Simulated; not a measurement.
# Changing the boule length

Model: sublimation growth of silicon carbide: vapour species, transport through an inert gas, growth rate and heat balance. Computed by a small Python program. Command: `OMP_NUM_THREADS=1 python calculate.py 3121082 3121083 out.jsonl pvt sweep`. One thread of a shared host (Intel(R) Xeon(R) Processor @ 2.30GHz), about 0.03 s of CPU time with the checks.

One-dimensional transport from source to seed; both surfaces are in equilibrium with SiC and carbon. Silicon is in excess in the vapour, so the carbon flux sets the growth. Molar volume of SiC 12.47 cm^3/mol; masses 28.09, 68.18 and 52.11 g/mol for Si, Si2C and SiC2.

Inputs (values chosen for the exercise, of the order of those over SiC in contact with graphite):

| quantity | value | unit |
|---|---|---|
| A(Si) | 12.81 | - |
| B(Si) | 27480 | K |
| A(Si2C) | 14.85 | - |
| B(Si2C) | 34230 | K |
| A(SiC2) | 15.11 | - |
| B(SiC2) | 34020 | K |
| seed temperature T | 2320 | K |
| source less seed temperature | 74 | K |
| gap L | 4.1 | cm |
| inert gas pressure p | 470 | Pa |
| diffusivity at 273 K and 1e5 Pa | 0.1 | cm^2/s |
| temperature exponent of D | 1.73 | - |
| sticking coefficient alpha | 0.51 | - |
| thermal conductivity of the crystal | 0.19 | W/(cm K) |
| heat released per mole of SiC | 570 | kJ/mol |

Constants: k_B = 1.380649e-23 J/K; u = 1.6605390666e-27 kg; N_A = 6.02214076e+23 1/mol.

Method:
- log10(p_i/Pa) = A_i - B_i/T.
- D = D0 (T_m/273)^n (1e5/p) at the mean temperature T_m. Flux of species i: J_i = (p_source - p_seed)/(R_d + R_i), R_d = k_B T_m L/D, R_i = 2 sqrt(2 pi m_i k_B T_m)/alpha for the two surfaces. Growth rate = (J_Si2C + 2 J_SiC2) V_m/N_A.
- Excess silicon = (J_Si + 2 J_Si2C + J_SiC2)/(J_Si2C + 2 J_SiC2) - 1.
- The heat of growth q = rate x heat/V_m must flow back through the boule and raises its face by q h/k. With the back of the boule held at T, the face sits at T + x where x = q(T + x, dT - x) h/k; other heat flows are left out.

One run for each value:

| boule length (cm) | rate with self-heating (mm/h) | rise of the face x (K) | loss of rate (%) |
|---|---|---|---|
| 0.10 | 0.060204 | 0.0402 | 0.0312 |
| 0.19 | 0.060187 | 0.0764 | 0.0593 |
| 0.35 | 0.060157 | 0.1407 | 0.1093 |
| 0.65 | 0.060100 | 0.2611 | 0.2030 |
| 1.20 | 0.059997 | 0.4811 | 0.3746 |
| 2.30 | 0.059790 | 0.9190 | 0.7178 |
| 4.30 | 0.059415 | 1.7073 | 1.3411 |
| 8.00 | 0.058722 | 3.1394 | 2.4914 |

What does the table show?

Over the rows, rate with self-heating (mm/h) falls from 0.0602 to 0.0587 (exponent d ln y / d ln x -4.4e-4 between the first rows and -0.019 between the last); rise of the face x (K) rises from 0.0402 to 3.14 (exponent d ln y / d ln x about 0.99 throughout); loss of rate (%) rises from 0.0312 to 2.49 (exponent d ln y / d ln x about 1.00 throughout).
